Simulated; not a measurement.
Inputs raised by 2 %, one at a time: transient enhanced diffusion after implantation: plus-n interstitials, dissolving clusters and loss to the surface. Computed by a small Python program. Command: `OMP_NUM_THREADS=1 python calculate.py 3013570 3013571 out.jsonl ted sens`. One thread of a shared host (Intel(R) Xeon(R) Processor @ 2.30GHz), about 0.01 s of CPU time with the checks.

The implant leaves n Q interstitials in clusters at depth R_p. While clusters last they hold the free interstitials at a supersaturation S = C_I/C_I*; interstitials drain to the surface, and the part f_I of the dopant diffusion that uses interstitials speeds up in proportion to S.

Inputs (values chosen for the exercise, modelled on boron in silicon):
```
quantity                                        value      unit
dopant prefactor D0                              1.07    cm^2/s
dopant activation energy E                       3.49        eV
interstitial share f_I of the diffusion             1         -
prefactor of D_I C_I*                         1.8e+26  1/(cm s)
activation energy of D_I C_I*                    4.91        eV
prefactor S0 of the supersaturation             2e-05         -
energy E_S of the supersaturation                1.71        eV
implant dose Q                                2.5e+14    1/cm^2
interstitials kept per ion n                        1         -
depth of the damage R_p                            18        nm
surface recombination length L_s                  7.5        nm
starting width of the dopant profile sigma_0      3.4        nm
anneal (peak) temperature T                      1075         C
hold time t                                      1400         s
```

Anneal: isothermal.

Constants: k_B = 8.617333262e-05 eV/K.

Method:
- D* = D0 exp(-E/(k_B T)); D_I C_I* = P0 exp(-E_I/(k_B T)); S = 1 + S0 exp(E_S/(k_B T)); flux to the surface J = D_I C_I* (S - 1)/(R_p + L_s); D/D* = f_I S + (1 - f_I)/S, taking vacancies as depleted to 1/S. 1 nm = 1e-7 cm.
- Temperatures in kelvin are T(C) + 273.15.
- The clusters last tau = n Q/J. If they dissolve fully at this T, the extra budget is (D/D* - 1) D* tau.
- Isothermal: T is constant for the time t. Integrate dN/dt = -J while N > 0 from N = n Q, and d(Dt)/dt = D* (D/D*) while N > 0, D* afterwards; sigma^2 = sigma_0^2 + 2 (Dt).

Runs; columns: (1) input moved; (2) from; (3) to; (4) budget (Dt) with the transient (cm^2); (5) final width sigma (nm); (6) extra budget if complete (cm^2); (7) enhancement D/D*:
```
(1)                                                    (2)        (3)        (4)    (5)        (6)    (7)
base run                                                 -          -  1.353e-10  164.5  7.708e-13  50.38
prefactor of D_I C_I* (1/(cm s))                   1.8e+26  1.836e+26  1.353e-10  164.5  7.557e-13  50.38
prefactor S0 of the supersaturation                  2e-05   2.04e-05  1.353e-10  164.5  7.708e-13  51.36
depth of the damage R_p (nm)                            18      18.36  1.353e-10  164.6  7.817e-13  50.38
surface recombination length L_s (nm)                  7.5       7.65  1.353e-10  164.5  7.754e-13  50.38
hold time t (s)                                       1400       1428  1.380e-10  166.2  7.708e-13  50.38
starting width of the dopant profile sigma_0 (nm)      3.4      3.468  1.353e-10  164.5  7.708e-13  50.38
```

Exponents ln(y'/y) / ln(x'/x):
```
input                                         budget (Dt) with the transient  final width sigma  extra budget if complete  enhancement D/D*
prefactor of D_I C_I*                                                 -0.006             -0.003                    -1.000              0.00
prefactor S0 of the supersaturation                                    0.000              0.000                     0.000              0.98
depth of the damage R_p                                                0.004              0.002                     0.708              0.00
surface recombination length L_s                                       0.002              0.001                     0.296              0.00
hold time t                                                            0.994              0.497                     0.000              0.00
starting width of the dopant profile sigma_0                           0.000              0.000                     0.000              0.00
```

Which inputs matter most for each result?

Among the inputs moved here: budget (Dt) with the transient answers most in size to hold time t (exponent +0.994), next to prefactor of D_I C_I* (-0.006); its exponent is below 0.0005 for prefactor S0 of the supersaturation, starting width of the dopant profile sigma_0. Its exponent +0.994 in hold time t: the rate is constant over this span. Final width sigma answers most in size to hold time t (exponent +0.497); its exponent is below 0.0005 for prefactor S0 of the supersaturation, starting width of the dopant profile sigma_0. Extra budget if complete answers most in size to prefactor of D_I C_I* (exponent -1.000), next to depth of the damage R_p (+0.708); its exponent is below 0.0005 for prefactor S0 of the supersaturation, hold time t, starting width of the dopant profile sigma_0. Its exponent -1.000 in prefactor of D_I C_I*: faster interstitial transport shortens the transient. Its exponent 0.000 in prefactor S0 of the supersaturation: a higher S acts more strongly but for a shorter time. Enhancement D/D* answers most in size to prefactor S0 of the supersaturation (exponent +0.980); its exponent is below 0.0005 for prefactor of D_I C_I*, depth of the damage R_p, surface recombination length L_s, hold time t, starting width of the dopant profile sigma_0.

Caution (all rows): at doses this high heavy ions amorphise the silicon, boron forms immobile clusters with interstitials, and loops may form; each changes the number of interstitials released. Caution (all rows): a constant S is a simplification: real clusters ripen, so S falls during the anneal; extrinsic diffusion, dopant clustering and the effect of the surface on the dopant profile are ignored.
